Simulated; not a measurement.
Diffusion-limited precipitation (Ham) of oxygen in silicon, with curvature and internal gettering: one step, computed by a small program. Command: `OMP_NUM_THREADS=1 python calculate.py 3006244 3006245 out.jsonl oxyprecip walk`. One thread of a shared host (Intel(R) Xeon(R) Processor @ 2.30GHz), about 0.02 s of CPU time with the checks.

N equal spheres grow from a supersaturated solution; each draws the steady flux of an isolated sphere, and the matrix concentration C falls as they grow.

Task: Growth for the time t. dr/dt = D (C - C* exp(l/r))/(C_p r), C = C0 - (4 pi/3) N C_p (r^3 - r0^3), integrated adaptively (tolerance 1e-10); oxygen precipitated = C0 - C, its share of the excess = (C0 - C)/(C0 - C*).

Inputs (values chosen for the exercise, modelled on interstitial oxygen and iron in Czochralski silicon): oxygen concentration C0 = 5.5e+17 1/cm^3; oxygen density in the precipitate C_p = 4.6e+22 1/cm^3; precipitate density N = 8e+10 1/cm^3; starting radius r0 = 0.8 nm; temperature T = 800 C; time t = 0.93 h.

solubility C* = 6.527413e+15 1/cm^3

diffusivity D = 1.756455e-13 cm^2/s

supersaturation S = 84.26003

capillary length l = 0.8509939 nm

Give: radius r; oxygen precipitated; share of the excess precipitated.

Result:

radius r = 1.418 nm

oxygen precipitated = 3.603e+13 1/cm^3

share of the excess precipitated = 6.630e-05
